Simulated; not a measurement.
Charge stability of a double quantum dot, constant-interaction model with a charge sensor: two steps of the calculation.

Capacitance matrix C = [[C1, -Cm], [-Cm, C2]], C1 = G1 + X1 + Cm + L1, C2 = G2 + X2 + Cm + L2. Gate charges n1 = (G1 V1 + X1 V2)/q, n2 = (X2 V1 + G2 V2)/q. The state (N1, N2) has U = (1/2) d^T E d with d = (N1 - n1, N2 - n2) and E = q^2 C^(-1). Leads at 0 V; no tunnel coupling, spin or level spacing. The sensor reads s1 <N1> + s2 <N2>.

Values chosen for this exercise: gate 1 to dot 1 G1 = 30 aF; gate 2 to dot 2 G2 = 33 aF; gate 2 to dot 1 X1 = 1.9 aF; gate 1 to dot 2 X2 = 2.2 aF; between the dots Cm = 70 aF; dot 1 to leads and ground L1 = 160 aF; dot 2 to leads and ground L2 = 170 aF; voltage of gate 1 V1 = 1.65 mV; voltage of gate 2 V2 = 1.62 mV.

Constants: q = 1.602176634e-19 C. Results are converted to the units shown.

Task 1. Charging energies and lever arms. E = q^2 C^(-1) holds EC1, EC2 on the diagonal and ECm off it; the lever arms are A = C^(-1) [[G1, X1], [X2, G2]] (row: dot, column: gate).

Find: C; E; lever arms; gate charges.

Result 1.

C (aF):

|  | 1 | 2 |
|---|---|---|
| 1 | 261.9 | -70 |
| 2 | -70 | 275.2 |

E (meV):

|  | 1 | 2 |
|---|---|---|
| 1 | 0.65637 | 0.16696 |
| 2 | 0.16696 | 0.62465 |

lever arms (eV/V):

|  | 1 | 2 |
|---|---|---|
| 1 | 0.12520 | 0.04217 |
| 2 | 0.03984 | 0.13064 |

gate charges: n1 0.32817, n2 0.35633

ECm is 26.1 % of the geometric mean of EC1 and EC2.

Task 2. Triple points. The states (0,0), (1,0), (0,1) meet where E n = (EC1/2, EC2/2), and (1,1), (1,0), (0,1) where E n = (EC1/2 + ECm, EC2/2 + ECm); the gate voltages follow from n.

E (meV):

|  | 1 | 2 |
|---|---|---|
| 1 | 0.65637484 | 0.16695581 |
| 2 | 0.16695581 | 0.62465323 |

Give: gate charges; gate voltages; distance between the points.

Result 2.

gate charges:

|  | n1 | n2 |
|---|---|---|
| electron point | 0.4000 | 0.3931 |
| hole point | 0.6000 | 0.6069 |

gate voltages (mV):

|  | V1 | V2 |
|---|---|---|
| electron point | 2.024 | 1.774 |
| hole point | 3.030 | 2.745 |

distance between the points = 1.399 mV

The line between the two points is the (1,0)-(0,1) transition, where an electron moves from dot to dot.

Numbers from a small program (`OMP_NUM_THREADS=1 python calculate.py 2470013 2470014 out.jsonl`; about 0.01 s on one thread of a shared Intel Xeon 2.30GHz).
